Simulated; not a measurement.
Inside a calculation. Model: crystal pulling from the melt: segregation, interface stability, heat balance and point-defect regime. Computed by a small Python program that keeps every step. Command: `OMP_NUM_THREADS=1 python calculate.py 3024935 3024936 out.jsonl pull walk`. One thread of a shared host (Intel(R) Xeon(R) Processor @ 2.30GHz), about 0.01 s of CPU time with the checks. Intermediate numbers are printed to about 5 digits and carried at full precision; extremes and crossings named in words are read from the listed rows.

A dilute solute; steady pulling with a flat interface unless it is found unstable.

Inputs (values chosen for the exercise, modelled on phosphorus in silicon):
```
quantity                         value          unit
equilibrium coefficient k0        0.34             -
initial melt concentration C0  2.5e+20        1/cm^3
diffusivity in the melt D      0.00015        cm^2/s
kinematic viscosity nu           0.003        cm^2/s
crystal rotation                    15           rpm
pull rate V                       0.62        mm/min
gradient in the melt G_L            13          K/cm
solid conductivity k_S              23       W/(m K)
melt conductivity k_L             61.1       W/(m K)
latent heat per volume L          4090        J/cm^3
melting point T_m                 1685             K
interface energy gamma             0.4         J/m^2
frozen fraction g                 0.11             -
critical ratio xi_c               0.14  mm^2/(min K)
```

Loss from the melt surface: none.

Constants: k_B = 1.380649e-23 J/K.

## Boundary layer and effective coefficient

delta = 1.61 D^(1/3) nu^(1/6) omega^(-1/2), omega = 2 pi rpm/60; k_eff = k0/[k0 + (1 - k0) exp(-V delta/D)] (Burton, Prim and Slichter); the melt at the interface is enriched by k_eff/k0.

boundary layer delta = 259.21 micrometre

V delta/D = 0.17857

k_eff = 0.38114

enrichment at the interface = 1.1210

k_eff has moved 6.2 % of the way from k0 to 1. A 10 % ripple of V gives striations of 1.11 % in C_s, since d ln k_eff/d ln V = (1 - k_eff) V delta/D.

## Concentration at the frozen fraction g

Axial profile: C_s = k_eff C0 (1 - g)^(k_eff - 1); bulk melt C_L = C_s/k_eff. Usable fraction: the g at which C_s has changed by 30 % from its first value (0.99 at most).

C_s = 1.0241e+20 1/cm^3

C_L = 2.6870e+20 1/cm^3

usable fraction = 0.34554

C_s rises along the crystal.

## Heat balance and the ratio V/G

k_S G_S = k_L G_L + L V; the largest rate for this G_S, with G_L = 0, is k_S G_S/L. Voronkov: the crystal grows vacancy-rich if V/G_S > xi_c and interstitial-rich if below; at fixed G_L the neutral rate solves V = xi_c G_S(V).

gradient in the solid G_S = 52.910 K/cm

largest rate = 1.7852 mm/min

V/G_S = 0.11718 mm^2/(min K)

neutral pull rate = 0.82637 mm/min

V/G_S is 0.84 xi_c: interstitials survive and can form dislocation loops. Latent heat makes up 35 % of the flux.

## Constitutional supercooling

Liquidus slope per concentration (van 't Hoff): |m| = k_B T_m^2 (1 - k0)/L. Solute gradient at the interface: G_C = (V/D) C_s (1 - k0)/k0. Constitutional supercooling sets in when |m| G_C > G_L. Critical C_s from the equality.

|m| = 6.3256e-21 K cm^3

|m| G_C = 8.6628 K/cm

critical C_s = 1.5368e+20 1/cm^3

ratio |m| G_C/G_L = 0.66637

The interface is stable by this test, with a margin of 1.5.

## Morphological stability

Liquidus slope per concentration (van 't Hoff): |m| = k_B T_m^2 (1 - k0)/L. Solute gradient at the interface: G_C = (V/D) C_s (1 - k0)/k0. Constitutional supercooling sets in when |m| G_C > G_L. Mullins-Sekerka for a thick solute layer: a ripple of wave number w grows if S(w) = -Gam w^2 - G* + |m| G_C (w* - V/D)/(w* - (1 - k0) V/D) > 0, Gam = gamma T_m/L, G* = (k_S G_S + k_L G_L)/(k_S + k_L), w* = V/(2D) + sqrt((V/(2D))^2 + w^2). The critical C_s is that at which the maximum of S over w is zero.

critical C_s, Mullins-Sekerka = 2.9125e+20 1/cm^3

wavelength at onset = 518.36 micrometre

ratio to the constitutional value = 1.8952

The full theory allows 1.90 times more solute: the weighted gradient G* replaces G_L, and capillarity and lateral diffusion help. At g the interface is stable. Caution: the onset wavelength exceeds the stirred boundary layer, so flow cuts off the solute field assumed in this theory.

## Along the crystal

Axial profile: C_s = k_eff C0 (1 - g)^(k_eff - 1); bulk melt C_L = C_s/k_eff.

Axial profile:
```
g     C_s (1/cm^3)  C_s/C_s(0)  the same for k0, no loss  C_s over constitutional limit  C_s over Mullins-Sekerka limit
0.00    9.5284e+19      1.0000                     1.000                         0.6200                          0.3272
0.20    1.0939e+20      1.1481                     1.159                         0.7118                          0.3756
0.40    1.3071e+20      1.3718                     1.401                         0.8505                          0.4488
0.60    1.6799e+20      1.7631                     1.831                         1.0931                          0.5768
0.75    2.2471e+20      2.3583                     2.497                         1.4621                          0.7715
0.85    3.0825e+20      3.2351                     3.498                         2.0058                          1.0584
0.92    4.5484e+20      4.7735                     5.296                         2.9596                          1.5617
0.97    8.3459e+20      8.7590                    10.118                         5.4306                          2.8655
```

C_s changes by a factor 8.76 up to g = 0.97, against 10.1 for k0 without loss. The constitutional limit is passed from g = 0.6 on, the full limit from g = 0.85 on: from there on the crystal breaks down unless V is cut.

Checks made by the program: the striation formula against a difference (relative difference below 1e-10).
